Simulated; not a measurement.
Image-sensor pixel with a pinned photodiode, signal and noise: effect of the depth of collection.

A buried n layer between a heavily doped p+ surface layer and a p layer is emptied into a floating diffusion, read through a source follower with correlated double sampling (reset noise cancelled). One-dimensional abrupt junctions; no blooming, lag or crosstalk.

With k = 1 + Nn/Np, the two depletion regions meet at depth x = a sqrt(k)/(1 + sqrt(k)) from the p+ side; pinning voltage Vp = q Nn x^2/(2 eps0 eps_r) - Vb. Electrons in the diode at zero bias: Nn A [a - x0 (1 + 1/sqrt(k))], x0 = sqrt(2 eps0 eps_r Vb/(q Nn)). Floating-diffusion limit Cf dV/q; full well FW is the smaller of the two; conversion gain CG = q As/Cf; read noise in electrons vn/CG. QE = (1 - Rf)[exp(-al x1) - exp(-al x2)]. ni = sqrt(Nc Nv) exp(-Eg/(2 Vt)), Eg in volts; dark rates ni Wd A/tg (generation) and Jd ni^2 A (diffusion). Signal S = QE Ph; variance = S + dark rate x ti + (vn/CG)^2 + (pr S)^2; SNR = 20 log10(S/noise); dynamic range 20 log10(FW/noise at S = 0).

Values chosen for this exercise; material values close to those of silicon: temperature T = 313 K; band gap Eg = 1.1 eV; relative permittivity of the semiconductor eps_r = 11.8; conduction-band density of states at T Nc = 2.98e19 cm^-3; valence-band density of states at T Nv = 2.79e19 cm^-3; photodiode area A = 1.1 um^2; doping of the buried n layer Nn = 9.1e16 cm^-3; thickness of that layer a = 220 nm; doping of the p layer below Np = 1.2e16 cm^-3; built-in voltage Vb = 0.8 V; floating-diffusion capacitance Cf = 1.4 fF; usable swing of the floating diffusion dV = 1.3 V; source-follower gain As = 0.93; read noise at the output vn = 110 uV; absorption coefficient (light near 750 nm) al = 0.133 1/um; optical loss before the silicon Rf = 0.08; dead layer x1 = 0.06 um; generation lifetime tg = 0.0079 s; depleted depth Wd = 0.6 um; diffusion dark flux per ni^2 Jd = 4.5e6 x 1e-20 cm^4/s; gain non-uniformity pr = 0.6 %; exposure ti = 1 ms; photons on the photodiode per exposure Ph = 27.

Constants: q = 1.602176634e-19 C, kB = 1.380649e-23 J/K, Vt = kB T/q, eps0 = 8.8541878128e-14 F/cm where lengths are in cm. Results are converted to the units shown.

The same in every row: Vp (V) = 1.077; FW (electrons) = 7645; read noise (electrons) = 1.034; dark rate (electrons/s) = 4.157; dynamic range (dB) = 77.36.

Effect of the depth of collection:

| x2 (um) | QE | SNR (dB) |
|---|---|---|
| 0.8 | 0.08555 | 1.979 |
| 1.3 | 0.1388 | 4.643 |
| 2 | 0.2076 | 6.724 |
| 3.2 | 0.3116 | 8.727 |
| 5 | 0.4396 | 10.37 |
| 8 | 0.5952 | 11.78 |
| 13 | 0.7494 | 12.83 |
| 20 | 0.8483 | 13.40 |

As x2 goes from 0.8 to 20 um, the SNR rises from 1.98 to 13.4 dB and the dynamic range stays at 77.4 dB. QE rises from 0.0855 to 0.848; the absorption length is 7.52 um.

Numbers from a small program (`OMP_NUM_THREADS=1 python calculate.py 2630048 2630049 out.jsonl`; about 0.01 s on one thread of a shared Intel Xeon 2.30GHz).
